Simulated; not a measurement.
Worked calculation: photoconductance decay in a wafer: bulk and surface recombination modes, and iron detection by pair splitting. Computed by a small Python program that keeps every step. Command: `OMP_NUM_THREADS=1 python calculate.py 3113052 3113053 out.jsonl pcd walk`. One thread of a shared host (Intel(R) Xeon(R) Processor @ 2.30GHz), about 0.01 s of CPU time with the checks. Intermediate numbers are printed to about 6 digits and carried at full precision; extremes and crossings named in words are read from the listed rows.

Both faces of the wafer have the same S; injection is low and all coefficients are constant. x runs from -W/2 to W/2.

Inputs (values chosen for the exercise, modelled on p-type silicon):

| quantity | value | unit |
|---|---|---|
| thickness W | 200 | micrometre |
| diffusivity D | 22.3 | cm^2/s |
| bulk lifetime tau_b without iron | 87 | microsecond |
| surface recombination velocity S | 55 | cm/s |
| absorption coefficient alpha | 320 | 1/cm |
| iron density [Fe] | 5.5e+10 | 1/cm^3 |
| electron cross section of Fe_i | 4.5e-15 | cm^2 |
| effective electron cross section of FeB | 7.1e-16 | cm^2 |
| thermal velocity v_th | 1.1e+07 | cm/s |
| boron density N_A | 3.2e+15 | 1/cm^3 |
| storage temperature T | 310 | K |

Constants: k_B = 8.617333262e-05 eV/K.

## Newton steps for the first mode

h = S W/(2 D). Solve f(b) = b sin b - h cos b = 0 from b = (pi/2) sqrt(h/(h + pi^2/4)), with f'(b) = (1 + h) sin b + b cos b; four steps.

h = 0.0246637

Steps:

| step | b | residual f(b) |
|---|---|---|
| 0 | 0.156268 | -4.28322e-05 |
| 1 | 0.156404 | 1.84001e-08 |
| 2 | 0.156404 | 0 |
| 3 | 0.156404 | 0 |
| 4 | 0.156404 | 0 |

## Decay rates of the even modes

Even modes cos(a x) obey b tan b = S W/(2 D) with b = a W/2, odd modes sin(a x) obey -b cot b = S W/(2 D); each decays at the rate 1/tau_b + D a^2.

The first four even modes: b, surface rate and decay time:

| n | b_n | surface rate D a^2 (1/s) | decay time (microsecond) |
|---|---|---|---|
| 0 | 0.15640 | 5.45508e+03 | 5.89994e+01 |
| 1 | 3.14942 | 2.21191e+06 | 4.49761e-01 |
| 2 | 6.28711 | 8.81468e+06 | 1.13299e-01 |
| 3 | 9.42739 | 1.98193e+07 | 5.04266e-02 |

## Effective lifetime

tau_eff is the decay time of the first mode. The surface time is 1/(D a^2) of that mode; shortcuts for it are W/(2 S), W^2/(pi^2 D) and their sum, whose error is sum/surface time - 1.

tau_eff = 58.9994 microsecond

surface time = 183.315 microsecond

W/(2 S) = 181.818 microsecond

W^2/(pi^2 D) = 1.81742 microsecond

error of the sum = 0.174676 %

tau_eff/tau_b = 0.678154

The surfaces are slow against diffusion, so W/(2 S) is the larger part. tau_eff is only 0.68 of tau_b, so it understates the bulk lifetime.

## Weights of the modes

Light from one face makes n(x, 0) proportional to exp(-alpha (x + W/2)). Only even modes carry the thickness average: weight c_n = [sin b/b] int n cos(a x) dx / (int cos^2(a x) dx x mean n), with int exp(-alpha (x + W/2)) cos(a x) dx = [alpha cos b (1 - E) + a sin b (1 + E)]/(alpha^2 + a^2), E = exp(-alpha W), and int cos^2 = W/2 + sin(2 b)/(2 a).

weights c_0 to c_5: 0.997107  0.002539  0.000259  0.000058  0.000019  0.000008

## The decay curve

Mean density = sum_n c_n exp(-t/tau_n) over 60 modes; the local decay time is -1/(d ln n/dt).

Decay:

| t / (W^2/(pi^2 D)) | t (microsecond) | mean density/start | local decay time (microsecond) |
|---|---|---|---|
| 0.02 | 0.03635 | 0.999058 | 40.6436 |
| 0.05 | 0.09087 | 0.997774 | 43.8963 |
| 0.10 | 0.18174 | 0.995789 | 47.1747 |
| 0.20 | 0.36348 | 0.992125 | 51.1253 |
| 0.50 | 0.90871 | 0.982204 | 56.4766 |
| 1.00 | 1.81742 | 0.966905 | 58.6469 |
| 2.00 | 3.63484 | 0.937532 | 58.9929 |

The local decay time goes from 40.6 to 59.0 microsecond against tau_eff = 59.0. Early on higher modes speed the decay, so a fit must start late.

## Iron from pair splitting

Low-injection rates add: 1/tau = 1/tau_eff + v_th sigma [Fe], with sigma of FeB before and of Fe_i after the pairs are split; [Fe] = C (1/tau_after - 1/tau_before), C = 1/(v_th (sigma_i - sigma_FeB)); a 1 % change needs about [Fe] = 0.01 C/tau_eff. The value for FeB is an effective one that includes re-emission from its level.

lifetime with pairs = 57.5411 microsecond

lifetime after splitting = 50.8341 microsecond

factor C = 2.39866e+13 microsecond/cm^3

drop of the lifetime = 11.6560 %

[Fe] for a 1 % change at this tau_eff = 4.06556e+09 1/cm^3

The other recombination paths cancel in the difference of rates, but they set how large the change is: 12 % is easy to see.

## Pairs form again

Association time tau_a = 5.7e5 (T/N_A) exp(0.66 eV/(k_B T)) s with T in K and N_A in 1/cm^3 (an empirical form); the unpaired share is exp(-t/tau_a).

tau_a = 49.4067 min

time until 5 % have paired = 152.054 s

time until 99 % have paired = 3.79210 h

Checks made by the program: Newton steps against bracketing (relative difference below 1e-10); sum of 400 weights (relative difference below 1e-10).
